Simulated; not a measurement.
Inside a calculation. Model: p-channel MOS with a buried SiGe layer: buried and surface channels.

Numbers from a small program (`OMP_NUM_THREADS=1 python calculate.py 2042102 2042103 out.jsonl`; about 0.02 s on one thread of a shared Intel Xeon 2.30GHz). Printed values are rounded.

Gate, insulator, undoped silicon cap (tc), undoped SiGe layer (tw), n-type body with full ionisation. One permittivity for all semiconductor layers. u is the upward band bending at the top of the SiGe layer, where the buried holes p2 sit as a sheet; the surface holes p1 sit at the insulator. Each sheet is one two-dimensional band: p = D Vt ln(1 + exp(eta)), D = m m0 q/(pi hbar^2). E0 = Eg - Vt ln(Nc/Nd) is the height of the Fermi level above the valence edge in the neutral body. Cox = eps0 eox/tox.

Parameters, values chosen for the exercise; band and dielectric values close to those of silicon: temperature T = 200 K; band gap Eg = 1.13 eV; relative permittivity eps_r = 11.8; conduction-band density of states at T Nc = 1.5e19 cm^-3; relative permittivity of the gate insulator (close to silicon dioxide) eox = 3.9; insulator thickness tox = 5.6 nm; donor density of the body below the channel Nd = 9.8e16 cm^-3; flat-band voltage Vfb = 0.43 V; germanium fraction of the buried layer x = 0.17; valence-band offset per unit of x kv = 0.84 eV; silicon cap thickness tc = 1.7 nm; thickness of the SiGe layer tw = 3.2 nm; density-of-states mass of holes at the surface m1 = 0.48 m0; density-of-states mass of holes in the SiGe m2 = 0.29 m0; hole mobility at the surface u1 = 78 cm^2/(V s); hole mobility in the SiGe u2 = 320 cm^2/(V s); quantisation energy, taken equal in both channels Eq = 0.04 eV; gate voltage Vg = -1.25 V.

Constants: q = 1.602176634e-19 C, kB = 1.380649e-23 J/K, hbar = 1.054571817e-34 J s, m0 = 9.1093837015e-31 kg, Vt = kB T/q, eps0 = 8.8541878128e-14 F/cm where lengths are in cm. Results are converted to the units shown.

Range of the model: Fixed quantisation energies and sheet charges are rough: real levels rise with the field, and thin caps let the two channels merge.

## Starting value

u = 0.92 V.

u at the start = 0.92 V

## Iteration 1: new u

Depletion below the SiGe: u - Vt = q Nd W^2/(2 eps0 eps_r) + q Nd W tw/(eps0 eps_r); N_dep = Nd W; eta2 = (u + kv x - Eq - E0)/Vt; us = u + q (N_dep + p2) tc/(eps0 eps_r); eta1 = (us - Eq - E0)/Vt; Vg = Vfb - us - q (N_dep + p1 + p2)/Cox. Newton step u(new) = u - (Vg(u) - Vg)/s, s = dVg/du by central differences over 1e-6 V.

W = 106.457 nm
N_dep = 1.04327e12 cm^-2
p2 = 5.54942e11 cm^-2
us = 0.961664 V
p1 = 2.97434e9 cm^-2
Vg(u) = -0.947698 V
s = -9.33235
u after iteration 1 = 0.952393 V

## Iteration 2: new u

As before.

W = 108.405 nm
N_dep = 1.06237e12 cm^-2
p2 = 2.28982e12 cm^-2
us = 1.03978 V
p1 = 2.66210e11 cm^-2
Vg(u) = -1.54994 V
s = -36.2811
u after iteration 2 = 0.944126 V

## Course of the iteration

Stop when the step is below 1e-10 V, or after 40 iterations.

Course of the iteration:
```
iteration  u before the step (V)   step (V)
1                           0.92     0.0324
2                       0.952393   -8.27e-3
3                       0.944126   -2.77e-3
4                       0.941361   -1.68e-4
5                       0.941193   -5.41e-7
6                       0.941192  -5.58e-12
```

Converged in 6 iterations.

## Hole sheets and mean mobility

converged u = 0.941192 V

Depletion below the SiGe: u - Vt = q Nd W^2/(2 eps0 eps_r) + q Nd W tw/(eps0 eps_r); N_dep = Nd W; eta2 = (u + kv x - Eq - E0)/Vt; us = u + q (N_dep + p2) tc/(eps0 eps_r); eta1 = (us - Eq - E0)/Vt; Vg = Vfb - us - q (N_dep + p1 + p2)/Cox. Share p2/(p1 + p2); mean mobility (u1 p1 + u2 p2)/(p1 + p2); field in the cap q (N_dep + p2)/(eps0 eps_r).

p2 = 1.48984e12 cm^-2
p1 = 4.23955e10 cm^-2
share in the SiGe = 97.2331 %
mean mobility = 313.304 cm^2/(V s)
field in the cap = 0.390371 MV/cm
drop across the cap = 0.0663631 V

The drop across the cap is 0.465 of the offset kv x = 0.143 eV, so the surface is the shallower well for holes.
